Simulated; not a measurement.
# Changing the iron density [Fe]

Model: photoconductance decay in a wafer: bulk and surface recombination modes, and iron detection by pair splitting. Computed by a small Python program. Command: `OMP_NUM_THREADS=1 python calculate.py 3112648 3112649 out.jsonl pcd sweep`. One thread of a shared host (Intel(R) Xeon(R) Processor @ 2.30GHz), about 0.03 s of CPU time with the checks.

Both faces of the wafer have the same S; injection is low and all coefficients are constant. x runs from -W/2 to W/2.

Inputs (values chosen for the exercise, modelled on p-type silicon):
```
quantity                                   value         unit
thickness W                                  300   micrometre
diffusivity D                               26.2       cm^2/s
bulk lifetime tau_b without iron              16  microsecond
surface recombination velocity S            1500         cm/s
electron cross section of Fe_i             4e-15         cm^2
effective electron cross section of FeB  2.1e-16         cm^2
thermal velocity v_th                    1.1e+07         cm/s
```

Method:
- Even modes cos(a x) obey b tan b = S W/(2 D) with b = a W/2, odd modes sin(a x) obey -b cot b = S W/(2 D); each decays at the rate 1/tau_b + D a^2.
- tau_eff is the decay time of the first mode. The surface time is 1/(D a^2) of that mode; shortcuts for it are W/(2 S), W^2/(pi^2 D) and their sum, whose error is sum/surface time - 1.
- Low-injection rates add: 1/tau = 1/tau_eff + v_th sigma [Fe], with sigma of FeB before and of Fe_i after the pairs are split; [Fe] = C (1/tau_after - 1/tau_before), C = 1/(v_th (sigma_i - sigma_FeB)); a 1 % change needs about [Fe] = 0.01 C/tau_eff. The value for FeB is an effective one that includes re-emission from its level.

One run for each value; columns: (1) iron density [Fe] (1/cm^3); (2) lifetime after splitting (microsecond); (3) lifetime with pairs (microsecond); (4) drop of the lifetime (%):
```
(1)          (2)     (3)         (4)
1.00e+09  7.1693  7.1714  2.9889e-02
3.20e+09  7.1643  7.1712  9.5578e-02
1.00e+10  7.1490  7.1704  2.9804e-01
3.20e+10  7.0999  7.1678  9.4718e-01
1.00e+11  6.9522  7.1597  2.8984e+00
3.20e+11  6.5138  7.1337  8.6900e+00
1.00e+12  5.4514  7.0547  2.2727e+01
3.20e+12  3.5684  6.8105  4.7605e+01
1.00e+13  1.7258  6.1523  7.1949e+01
```

What does the table show?

Over the rows, lifetime after splitting (microsecond) falls from 7.17 to 1.73 (exponent d ln y / d ln x -6.0e-4 between the first rows and -0.64 between the last); lifetime with pairs (microsecond) falls from 7.17 to 6.15; drop of the lifetime (%) rises from 0.0299 to 71.9 (exponent d ln y / d ln x 1.00 between the first rows and 0.36 between the last).

Extremes, crossings and ranges named in words are read from the listed rows.
